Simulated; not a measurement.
Transient enhanced diffusion after implantation: plus-n interstitials, dissolving clusters and loss to the surface: one step, computed by a small program.

The implant leaves n Q interstitials in clusters at depth R_p. While clusters last they hold the free interstitials at a supersaturation S = C_I/C_I*; interstitials drain to the surface, and the part f_I of the dopant diffusion that uses interstitials speeds up in proportion to S.

Problem. Rates at the anneal temperature. D* = D0 exp(-E/(k_B T)); D_I C_I* = P0 exp(-E_I/(k_B T)); S = 1 + S0 exp(E_S/(k_B T)); flux to the surface J = D_I C_I* (S - 1)/(R_p + L_s); D/D* = f_I S + (1 - f_I)/S, taking vacancies as depleted to 1/S. 1 nm = 1e-7 cm. Temperatures in kelvin are T(C) + 273.15.

Inputs (values chosen for the exercise, modelled on phosphorus in silicon):

| quantity | value | unit |
|---|---|---|
| dopant prefactor D0 | 4.17 | cm^2/s |
| dopant activation energy E | 3.65 | eV |
| interstitial share f_I of the diffusion | 1 | - |
| prefactor of D_I C_I* | 1.3e+26 | 1/(cm s) |
| activation energy of D_I C_I* | 4.93 | eV |
| prefactor S0 of the supersaturation | 0.00012 | - |
| energy E_S of the supersaturation | 1.65 | eV |
| depth of the damage R_p | 28 | nm |
| surface recombination length L_s | 10 | nm |
| anneal (peak) temperature T | 850 | C |

Anneal: isothermal.

Constants: k_B = 8.617333262e-05 eV/K.

Give: equilibrium diffusivity D*; D_I C_I*; supersaturation S; flux J; enhancement D/D*.

Solution.

equilibrium diffusivity D* = 1.746e-16 cm^2/s

D_I C_I* = 9821 1/(cm s)

supersaturation S = 3042

flux J = 7.859e+12 1/(cm^2 s)

enhancement D/D* = 3042
